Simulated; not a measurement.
# Photoconductance decay in a wafer: bulk and surface recombination modes, and iron detection by pair splitting, step by step

A worked calculation. Computed by a small Python program that keeps every step. Command: `OMP_NUM_THREADS=1 python calculate.py 3113837 3113838 out.jsonl pcd walk`. One thread of a shared host (Intel(R) Xeon(R) Processor @ 2.30GHz), about 0.01 s of CPU time with the checks. Intermediate numbers are printed to about 7 digits and carried at full precision; extremes and crossings named in words are read from the listed rows.

Both faces of the wafer have the same S; injection is low and all coefficients are constant. x runs from -W/2 to W/2.

Inputs (values chosen for the exercise, modelled on p-type silicon): thickness W = 150 micrometre; diffusivity D = 20.2 cm^2/s; bulk lifetime tau_b without iron = 45 microsecond; surface recombination velocity S = 230 cm/s; absorption coefficient alpha = 26 1/cm; iron density [Fe] = 9.9e+10 1/cm^3; electron cross section of Fe_i = 9.4e-15 cm^2; effective electron cross section of FeB = 7.5e-16 cm^2; thermal velocity v_th = 1.1e+07 cm/s; boron density N_A = 7e+15 1/cm^3; storage temperature T = 300 K.

Constants: k_B = 8.617333262e-05 eV/K.

## Newton steps for the first mode

h = S W/(2 D). Solve f(b) = b sin b - h cos b = 0 from b = (pi/2) sqrt(h/(h + pi^2/4)), with f'(b) = (1 + h) sin b + b cos b; four steps.

h = 0.08539604

Steps:
```
step          b  residual f(b)
0     0.2872967  -4.873517e-04
1     0.2881325   6.700251e-07
2     0.2881313              0
3     0.2881313              0
4     0.2881313              0
```

## Decay rates of the even modes

Even modes cos(a x) obey b tan b = S W/(2 D) with b = a W/2, odd modes sin(a x) obey -b cot b = S W/(2 D); each decays at the rate 1/tau_b + D a^2.

The first four even modes: b, surface rate and decay time:
```
n       b_n  surface rate D a^2 (1/s)  decay time (microsecond)
0  0.288131              2.981329e+04              1.921765e+01
1  3.168537              3.605342e+06              2.756670e-01
2  6.296746              1.423840e+07              7.012316e-02
3  9.433830              3.195986e+07              3.126750e-02
```

## Effective lifetime

tau_eff is the decay time of the first mode. The surface time is 1/(D a^2) of that mode; shortcuts for it are W/(2 S), W^2/(pi^2 D) and their sum, whose error is sum/surface time - 1.

tau_eff = 19.21765 microsecond

surface time = 33.54209 microsecond

W/(2 S) = 32.60870 microsecond

W^2/(pi^2 D) = 1.128578 microsecond

error of the sum = 0.5818999 %

tau_eff/tau_b = 0.4270588

The surfaces are slow against diffusion, so W/(2 S) is the larger part. tau_eff is only 0.43 of tau_b, so it understates the bulk lifetime.

## Weights of the modes

Light from one face makes n(x, 0) proportional to exp(-alpha (x + W/2)). Only even modes carry the thickness average: weight c_n = [sin b/b] int n cos(a x) dx / (int cos^2(a x) dx x mean n), with int exp(-alpha (x + W/2)) cos(a x) dx = [alpha cos b (1 - E) + a sin b (1 + E)]/(alpha^2 + a^2), E = exp(-alpha W), and int cos^2 = W/2 + sin(2 b)/(2 a).

weights c_0 to c_5: [0.9997740, 0.0002082, 0.0000135, 0.0000027, 0.0000009, 0.0000003]

## The decay curve

Mean density = sum_n c_n exp(-t/tau_n) over 60 modes; the local decay time is -1/(d ln n/dt).

Decay:
```
t / (W^2/(pi^2 D))  t (microsecond)  mean density/start  local decay time (microsecond)
0.02                       0.022572           0.9988036                        18.89566
0.05                       0.056429           0.9970188                        18.95867
0.10                       0.112858           0.9940609                        19.02086
0.20                       0.225716           0.9881925                        19.09287
0.50                       0.564289           0.9708713                        19.18112
1.00                       1.128578           0.9427553                        19.21278
2.00                       2.257155           0.8889821                        19.21756
```

The local decay time goes from 18.9 to 19.2 microsecond against tau_eff = 19.2. Higher modes matter little here.

## Iron from pair splitting

Low-injection rates add: 1/tau = 1/tau_eff + v_th sigma [Fe], with sigma of FeB before and of Fe_i after the pairs are split; [Fe] = C (1/tau_after - 1/tau_before), C = 1/(v_th (sigma_i - sigma_FeB)); a 1 % change needs about [Fe] = 0.01 C/tau_eff. The value for FeB is an effective one that includes re-emission from its level.

lifetime with pairs = 18.92067 microsecond

lifetime after splitting = 16.05855 microsecond

factor C = 1.050972e+13 microsecond/cm^3

drop of the lifetime = 15.12692 %

[Fe] for a 1 % change at this tau_eff = 5.468787e+09 1/cm^3

The other recombination paths cancel in the difference of rates, but they set how large the change is: 15 % is easy to see.

## Pairs form again

Association time tau_a = 5.7e5 (T/N_A) exp(0.66 eV/(k_B T)) s with T in K and N_A in 1/cm^3 (an empirical form); the unpaired share is exp(-t/tau_a).

tau_a = 49.80338 min

time until 5 % have paired = 153.2748 s

time until 99 % have paired = 3.822551 h

Checks made by the program: Newton steps against bracketing (relative difference below 1e-10); sum of 400 weights (relative difference below 1e-10).
